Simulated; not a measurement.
# Changing the temperature T

Model: scattering rates of a carrier in a spherical band by Fermi's golden rule. Computed by a small Python program. Command: `OMP_NUM_THREADS=1 python calculate.py 3014219 3014220 out.jsonl scatter sweep`. One thread of a shared host (Intel(R) Xeon(R) Processor @ 2.30GHz), about 0.01 s of CPU time with the checks.

For isotropic or elastic processes the rate listed is the momentum relaxation rate; for polar optical scattering the out-scattering rate W and the momentum rate W (1 - (k'/k) <cos>) differ. Transfer to upper valleys is left out, so total rates above their minima (about 0.3 eV in GaAs) are too low.

Inputs (values chosen for the exercise, modelled on ZnO): effective mass m = 0.274 m_0; non-parabolicity alpha = 0.17 1/eV; static permittivity eps_s = 8.1; high-frequency permittivity eps_inf = 3.7; density rho = 5610 kg/m^3; sound velocity v_l = 6400 m/s; acoustic deformation potential D_A = 7.3 eV; optical phonon energy hbar w = 71.3 meV; piezoelectric coupling K = 0.2; ionised impurity density N_I = 1.1e+15 1/cm^3; carrier energy E = 140 meV.

Crystal: polar. Band: Kane. Impurity formula: Brooks-Herring. Further scattering: none.

Constants: k_B = 8.617333262e-05 eV/K; eps_0 = 8.8541878128e-12 F/m; k_B = 1.380649e-23 J/K; e = 1.602176634e-19 C; hbar = 1.054571817e-34 J s; m_0 = 9.1093837015e-31 kg; hbar = 6.582119569e-16 eV s.

Method:
- Phonon occupation N_q = 1/(exp(hbar w/(k_B T)) - 1).
- Debye screening by free carriers of density N_I: L_s = sqrt(eps_s eps_0 k_B T/(e^2 N_I)).
- Kane band: hbar^2 k^2/(2 m) = E (1 + alpha E), speed v = hbar k/(m (1 + 2 alpha E)), states per spin, volume and energy g(E) = m k (1 + 2 alpha E)/(2 pi^2 hbar^2); overlap factors are set to 1. Masses are multiplied by m_0 and all formulas are in SI units.
- Acoustic deformation potential (elastic, equipartition, absorption and emission together): 1/tau = 2 pi k_B T D_A^2 g(E)/(hbar rho v_l^2).
- Singly charged impurities, momentum relaxation: 1/tau = N_I e^4 m (1 + 2 alpha E) Phi/(8 pi (eps_s eps_0)^2 hbar^3 k^3), with alpha = 0 for a parabolic band.
- Brooks-Herring: Phi = ln(1 + b) - b/(1 + b), b = 4 k^2 L_s^2.
- Polar optical, unscreened: W = e^2 w (1/eps_inf - 1/eps_s) m (1 + 2 alpha E') ln|(k + k')/(k - k')| / (4 pi eps_0 hbar^2 k), times N_q for absorption (E' = E + hbar w) and N_q + 1 for emission (E' = E - hbar w > 0), with alpha = 0 for a parabolic band; mean cosine of the angle <cos> = (k^2 + k'^2)/(2 k k') - 1/ln|(k + k')/(k - k')|.
- Momentum rate of a polar process: W (1 - (k'/k) <cos>).
- Piezoelectric (elastic, unscreened, momentum relaxation): 1/tau = e^2 K^2 k_B T m (1 + 2 alpha E)/(2 pi eps_s eps_0 hbar^3 k), with alpha = 0 for a parabolic band.
- Rates add: 1/tau_m is the sum, and the mean free path is v tau_m.

One run for each value; columns: (1) temperature T (K); (2) acoustic rate (1/s); (3) ionised-impurity rate (1/s); (4) N_q; (5) momentum relaxation time tau_m (fs); (6) mean free path (nm):
```
(1)         (2)         (3)         (4)     (5)     (6)
60   3.5532e+11  9.6376e+09  1.0258e-06  10.487  4.2943
110  6.5142e+11  1.0361e+10  5.4143e-04  10.408  4.2620
150  8.8830e+11  1.0732e+10  4.0381e-03  10.297  4.2163
200  1.1844e+12  1.1076e+10  1.6230e-02  10.041  4.1115
280  1.6582e+12  1.1477e+10  5.4939e-02   9.395  3.8469
380  2.2504e+12  1.1842e+10  1.2783e-01   8.425  3.4499
510  3.0202e+12  1.2194e+10  2.4600e-01   7.239  2.9641
700  4.1454e+12  1.2572e+10  4.4230e-01   5.878  2.4070
```

Give the missing row, temperature T (K) = 82.

Computed row; columns: (1) temperature T (K); (2) acoustic rate (1/s); (3) ionised-impurity rate (1/s); (4) N_q; (5) momentum relaxation time tau_m (fs); (6) mean free path (nm):
```
(1)         (2)         (3)         (4)     (5)     (6)
82   4.8560e+11  1.0011e+10  4.1483e-05  10.456  4.2813
```

Interpolating between the two neighbouring rows (the first column on a logarithmic scale, the others too where they are positive) misses most in N_q, by 37 %. Over the rows, acoustic rate (1/s) rises from 3.55e11 to 4.15e12 (exponent d ln y / d ln x about 1.00 throughout); ionised-impurity rate (1/s) rises from 9.64e9 to 1.26e10 (exponent d ln y / d ln x 0.12 between the first rows and 0.096 between the last); N_q rises from 1.03e-6 to 0.442 (exponent d ln y / d ln x 12 between the first rows and 1.9 between the last). The exponent of acoustic rate stays at 1: equipartition makes the phonon number proportional to T. At fixed E the impurity rate depends on T only through the screening length.

Caution (rows 60.0, 82.0, 110): the largest acoustic phonon energy 2 hbar v_l k is not small against k_B T, so equipartition is a rough assumption. Caution (rows 280, 380, 510, 700): hbar/tau is more than half the carrier energy, so the golden rule and a sharp energy lose their meaning.

Extremes, crossings and ranges named in words are read from the listed rows.
